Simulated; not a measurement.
Silicon, its oxide and volatile SiO: active and passive oxidation, oxide removal in vacuum and hydrogen: one step, computed by a small program. Command: `OMP_NUM_THREADS=1 python calculate.py 3007682 3007683 out.jsonl sioeq walk`. One thread of a shared host (Intel(R) Xeon(R) Processor @ 2.30GHz), about 0.01 s of CPU time with the checks.

Ideal gases, pure solids, standard pressure 1e5 Pa; N_Si = 49.9 atoms/nm^3, N_ox = 22.1 SiO2/nm^3, masses SiO 44.085 u and O2 31.998 u.

Problem. Removing the oxide in this ambient. At the Si/SiO2 contact p_eq(SiO) = 1e5 Pa x exp[-(dH - T dS)/(2 R T)]. The net loss of SiO is the evaporation flux alpha p_eq/sqrt(2 pi M k_B T) in series with diffusion, D(SiO) p_eq/(delta k_B T) with D(SiO) = ratio x D0 (T/273)^1.75 (1e5/p), less the oxidant supply, p_ox/p_c times that diffusion flux; time = 2 N_ox d/flux; none if the net flux is not positive (shown as 0).

Inputs (values chosen for the exercise, modelled on the Si-O-H system):

| quantity | value | unit |
|---|---|---|
| temperature T | 1040 | K |
| total pressure p | 100000 | Pa |
| gas diffusivity of the oxidant at 273 K and 1e5 Pa | 0.24 | cm^2/s |
| diffusivity ratio D(SiO)/D(oxidant) | 0.68 | - |
| boundary layer delta | 0.52 | cm |

Ambient: O2 in an inert gas.

p_eq(SiO) = 3.722199e-04 Pa

evaporation flux = 0.02839704 1/(nm^2 s)

p_ox/p_c = 158034.4

Constants: k_B = 1.380649e-23 J/K.

Give: net flux of SiO; bake time.

Solution.

net flux of SiO = 0 1/(nm^2 s)

bake time = 0 s

The oxide cannot be removed at this T. Caution: real oxides go by voids that nucleate and spread, which takes longer than uniform thinning.
